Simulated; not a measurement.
# Image-sensor pixel with a pinned photodiode, signal and noise: effects of single changes

A buried n layer between a heavily doped p+ surface layer and a p layer is emptied into a floating diffusion, read through a source follower with correlated double sampling (reset noise cancelled). One-dimensional abrupt junctions; no blooming, lag or crosstalk.

Inputs (values chosen for the exercise); material values close to those of silicon: temperature T = 333 K; band gap Eg = 1.12 eV; relative permittivity of the semiconductor eps_r = 11.9; conduction-band density of states at T Nc = 3.33e19 cm^-3; valence-band density of states at T Nv = 3.12e19 cm^-3; photodiode area A = 5.9 um^2; doping of the buried n layer Nn = 7.9e16 cm^-3; thickness of that layer a = 220 nm; doping of the p layer below Np = 6.8e15 cm^-3; built-in voltage Vb = 0.8 V; floating-diffusion capacitance Cf = 0.96 fF; usable swing of the floating diffusion dV = 1.1 V; source-follower gain As = 0.89; read noise at the output vn = 93 uV; absorption coefficient (light near 500 nm) al = 1.15 1/um; optical loss before the silicon Rf = 0.17; dead layer x1 = 0.13 um; depth of collection x2 = 2.5 um; generation lifetime tg = 0.038 s; depleted depth Wd = 2 um; diffusion dark flux per ni^2 Jd = 1.4e7 x 1e-20 cm^4/s; gain non-uniformity pr = 0.3 %; exposure ti = 5 ms; photons on the photodiode per exposure Ph = 170.

Constants: q = 1.602176634e-19 C, kB = 1.380649e-23 J/K, Vt = kB T/q, eps0 = 8.8541878128e-14 F/cm where lengths are in cm. Results are converted to the units shown.

Each table varies one quantity; the others keep the values above.

## Effect of the floating-diffusion capacitance

With k = 1 + Nn/Np, the two depletion regions meet at depth x = a sqrt(k)/(1 + sqrt(k)) from the p+ side; pinning voltage Vp = q Nn x^2/(2 eps0 eps_r) - Vb. Electrons in the diode at zero bias: Nn A [a - x0 (1 + 1/sqrt(k))], x0 = sqrt(2 eps0 eps_r Vb/(q Nn)). Floating-diffusion limit Cf dV/q; full well FW is the smaller of the two; conversion gain CG = q As/Cf; read noise in electrons vn/CG. QE = (1 - Rf)[exp(-al x1) - exp(-al x2)]. ni = sqrt(Nc Nv) exp(-Eg/(2 Vt)), Eg in volts; dark rates ni Wd A/tg (generation) and Jd ni^2 A (diffusion). Signal S = QE Ph; variance = S + dark rate x ti + (vn/CG)^2 + (pr S)^2; SNR = 20 log10(S/noise); dynamic range 20 log10(FW/noise at S = 0).

The same in every row: Vp (V) = 0.9701; QE = 0.6679; dark rate (electrons/s) = 129.7.

Effect of the floating-diffusion capacitance:
```
Cf (fF),FW (electrons),read noise (electrons),SNR (dB),dynamic range (dB)
0.25,1716,0.1631,20.52,66.40
0.41,2815,0.2674,20.52,70.42
0.67,4600,0.4370,20.52,74.02
1.1,7552,0.7174,20.50,76.91
1.8,1.236e4,1.174,20.47,78.77
3,2.060e4,1.957,20.38,79.77
4.9,3.361e4,3.196,20.15,80.17
8,3.361e4,5.218,19.59,76.08
```

What does the table show?

As Cf goes from 0.25 to 8 fF, the SNR falls from 20.5 to 19.6 dB and the dynamic range goes from 66.4 through a maximum of 80.2 (at Cf = 4.9 fF among the rows listed) to 76.1 dB. FW rises from 1720 to 33600 electrons and the read noise rises from 0.163 to 5.22 electrons. While the floating diffusion limits FW both scale with Cf, so the dynamic range changes only through the dark shot noise, 0.81 electrons, which weighs less as the read noise grows; the diode takes over at Cf = 4.89 fF, beyond which only the noise grows.

## Signal-to-noise ratio against light level

conversion gain CG = q As/Cf; read noise in electrons vn/CG. Signal S = QE Ph; variance = S + dark rate x ti + (vn/CG)^2 + (pr S)^2; SNR = 20 log10(S/noise). The slope is d ln(S/noise)/d ln S.

Signal-to-noise ratio against light level:
```
Ph,S (electrons),noise (electrons),SNR (dB),slope
1.5,1.0019,1.4291,-3.0847,0.75470
4.5,3.0056,2.0115,3.4884,0.62855
13,8.6830,3.1183,8.8949,0.55346
40,26.717,5.2691,14.101,0.51862
120,80.150,9.0138,18.980,0.50605
350,233.77,15.340,23.660,0.50117
1100,734.71,27.214,28.626,0.49742
3100,2070.6,45.937,33.079,0.49110
9400,6278.4,81.451,37.739,0.47334
```

Read the table: what changes, and by how much?

The SNR rises from -3.08 to 37.7 dB, and the slope falls from 0.755 to 0.473: 1 where read and dark noise rule, 1/2 for photon shot noise, 0 at the ceiling 1/pr = 50.5 dB. Shot noise equals the noise floor at S = 1.04 electrons and the non-uniformity at S = 1.11e5.

## Effect of the absorption coefficient

Same model as above.

The same in every row: Vp (V) = 0.9701; FW (electrons) = 6591; read noise (electrons) = 0.6261; dark rate (electrons/s) = 129.7; dynamic range (dB) = 76.21.

Results:
```
al (1/um),QE,SNR (dB)
0.01,0.01941,3.996
0.027,0.05127,8.913
0.074,0.1322,13.32
0.2,0.3053,17.06
0.55,0.5629,19.76
1.5,0.6634,20.48
4.1,0.4870,19.12
30,0.01680,3.209
```

Estimate the missing row, al = 11 1/um.

Computed row:
```
al (1/um),QE,SNR (dB)
11,0.1986,15.15
```

With this row back in the table: As al goes from 0.01 to 30 1/um, the SNR goes from 4.00 through a maximum of 20.5 (at al = 1.5 1/um among the rows listed) to 3.21 dB and the dynamic range stays at 76.2 dB. QE goes from 0.0194 through a maximum of 0.663 (at al = 1.5 1/um among the rows listed) to 0.0168: weakly absorbed light passes through, strongly absorbed light dies in the dead layer.

Computed by a small program: `OMP_NUM_THREADS=1 python calculate.py 2630023 2630024 out.jsonl`, one thread of a shared Intel Xeon 2.30GHz, about 0.01 s for the whole run.
